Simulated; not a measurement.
# Which input was changed?

Model: low-temperature mobility of a two-dimensional electron gas with static screening. Computed by a small Python program. Command: `OMP_NUM_THREADS=1 python calculate.py 3026695 3026696 out.jsonl twodeg which`. One thread of a shared host (Intel(R) Xeon(R) Processor @ 2.30GHz), about 0.3 s of CPU time with the checks.

One subband is filled, the gas is degenerate and scatters at the Fermi circle; one permittivity serves on both sides of the interface. All formulas are in SI units, masses times m_0. Piezoelectric and polar phonons are left out, and n_s is taken as set by a gate, independent of N_i.

Inputs (values chosen for the exercise, modelled on a GaAs heterojunction):
```
quantity                                        value    unit
in-plane mass m                                0.0652     m_0
mass across the layer m_z                       0.067     m_0
permittivity eps                                 12.7       -
valley degeneracy g_v                               1       -
sheet density n_s                             3.7e+11  1/cm^2
depletion charge N_d                          7.3e+10  1/cm^2
roughness height Delta                           0.78      nm
correlation length Lambda                         3.6      nm
remote charge density N_i                     8.5e+10  1/cm^2
distance d of the charges from the interface      9.5      nm
density rho                                      5320  kg/m^3
sound velocity v_l                               5360     m/s
deformation potential D_A                          11      eV
temperature T                                      10       K
```

Wave function: Fang-Howard. Roughness spectrum: Gaussian.

Constants: m_0 = 9.1093837015e-31 kg; e = 1.602176634e-19 C; eps_0 = 8.8541878128e-12 F/m; hbar = 1.054571817e-34 J s; k_B = 1.380649e-23 J/K.

Method:
- k_F = sqrt(2 pi n_s/g_v); E_F = hbar^2 k_F^2/(2 m); q_TF = g_v m e^2/(2 pi eps eps_0 hbar^2); Fang-Howard parameter b = [12 m_z e^2 (N_d + 11 n_s/32)/(eps eps_0 hbar^2)]^(1/3), mean depth 3/b; effective field F = e (N_d + n_s/2)/(eps eps_0).
- Form factors with u = q/b: screening G(q) = [1 + 9u/8 + 3u^2/8]/(1 + u)^3, remote charge P(q) = exp(-q d)/(1 + u)^3. Dielectric function eps(q) = 1 + q_TF G(q)/q, with q = 2 k_F sin(theta/2).
- Roughness: <|U|^2> = (e F)^2 S(q), S = pi Delta^2 Lambda^2 exp(-q^2 Lambda^2/4).
- 1/tau_t = (m/(pi hbar^3)) int_0^pi (1 - cos theta) <|U|^2>/eps(q)^2 dtheta; the quantum rate 1/tau_q drops the factor (1 - cos theta); 200 Gauss-Legendre points in s with theta = pi s^2, s from 0 to 1; mu = e tau_t/m.
- Remote charges: <|U|^2> = N_i [e^2 P(q)/(2 eps eps_0 q)]^2.
- Unscreened deformation potential in equipartition: 1/tau = m D_A^2 k_B T I/(rho v_l^2 hbar^3), I = int |psi|^4 dz = 3 b/16 for the Fang-Howard function (used for both wave-function options); mu = e tau/m. Bloch-Grueneisen temperature T_BG = 2 hbar v_l k_F/k_B.
- At the Fermi circle the rates add, so 1/mu is the sum; sheet resistance 1/(n_s e mu); mean free path hbar k_F mu/e; the quantum time adds the rates 1/tau_q, with the isotropic acoustic rate e/(m mu).

Question. One of these inputs alone was changed, within the range given: in-plane mass m (0.0326 to 0.1304); depletion charge N_d (3.65e+10 to 1.46e+11); roughness height Delta (0.39 to 1.56); remote charge density N_i (4.25e+10 to 1.7e+11). Which one, and to what value?

Results:
```
run     remote-charge mobility (cm^2/(V s))  Dingle ratio tau_t/tau_q  sheet resistance (ohm)
before                              1031198                  4.133616                152.1008
after                                859332                  4.719378                155.3725
```

Answer.

Each candidate set to reproduce remote-charge mobility, and what it then gives:
```
candidate                                 range searched  value needed  Dingle ratio tau_t/tau_q  sheet resistance (ohm)
in-plane mass m (m_0)                   0.0326 to 0.1304       0.08459                    3.1974                  222.93
depletion charge N_d (1/cm^2)       3.65e+10 to 1.46e+11  out of reach                         -                       -
roughness height Delta (nm)                 0.39 to 1.56     no effect                         -                       -
remote charge density N_i (1/cm^2)   4.25e+10 to 1.7e+11      1.020e11                    4.7194                  155.37
```

Only remote charge density N_i fits every result: it went from 8.5e+10 to 1.02e11 1/cm^2. The next best candidate, in-plane mass m, misses one result by 43 %.

Caution: T is below the Bloch-Grueneisen temperature T_BG, so equipartition fails: the acoustic mobility is only a lower bound and the acoustic share of 1/mu is overstated.
